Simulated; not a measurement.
# Changing the gap L

Model: sublimation growth of silicon carbide: vapour species, transport through an inert gas, growth rate and heat balance. Computed by a small Python program. Command: `OMP_NUM_THREADS=1 python calculate.py 3121019 3121020 out.jsonl pvt sweep`. One thread of a shared host (Intel(R) Xeon(R) Processor @ 2.30GHz), about 0.01 s of CPU time with the checks.

One-dimensional transport from source to seed; both surfaces are in equilibrium with SiC and carbon. Silicon is in excess in the vapour, so the carbon flux sets the growth. Molar volume of SiC 12.47 cm^3/mol; masses 28.09, 68.18 and 52.11 g/mol for Si, Si2C and SiC2.

Inputs (values chosen for the exercise, of the order of those over SiC in contact with graphite):
```
quantity                         value    unit
A(Si)                            12.81       -
B(Si)                            27470       K
A(Si2C)                          14.95       -
B(Si2C)                          34230       K
A(SiC2)                          15.16       -
B(SiC2)                          34060       K
seed temperature T                2590       K
source less seed temperature        21       K
inert gas pressure p               870      Pa
diffusivity at 273 K and 1e5 Pa   0.11  cm^2/s
temperature exponent of D         1.61       -
sticking coefficient alpha        0.92       -
boule length                       1.4      cm
```

Constants: k_B = 1.380649e-23 J/K; u = 1.6605390666e-27 kg; N_A = 6.02214076e+23 1/mol.

Method:
- log10(p_i/Pa) = A_i - B_i/T.
- D = D0 (T_m/273)^n (1e5/p) at the mean temperature T_m. Flux of species i: J_i = (p_source - p_seed)/(R_d + R_i), R_d = k_B T_m L/D, R_i = 2 sqrt(2 pi m_i k_B T_m)/alpha for the two surfaces. Growth rate = (J_Si2C + 2 J_SiC2) V_m/N_A.
- Excess silicon = (J_Si + 2 J_Si2C + J_SiC2)/(J_Si2C + 2 J_SiC2) - 1.

One run for each value:
```
gap L (cm)  growth rate (mm/h)  R_d/R_i for SiC2
0.05                    7.7191              1.24
0.11                    4.6604              2.73
0.23                    2.6002              5.71
0.48                    1.3537             11.91
1.00                    0.6778             24.82
2.20                    0.3149             54.60
4.70                    0.1489            116.64
10.00                   0.0703            248.18
```

Over the rows, growth rate (mm/h) falls from 7.72 to 0.0703 (exponent d ln y / d ln x -0.64 between the first rows and -0.99 between the last); R_d/R_i for SiC2 rises from 1.24 to 248 (exponent d ln y / d ln x about 1.0 throughout). At the high end the exponent of growth rate is -0.99, close to -1: diffusion through the gas.

Caution (rows 0.0500, 0.110): rates of several mm/h are above those at which good crystals are usually grown; heat removal and polytype stability then limit.
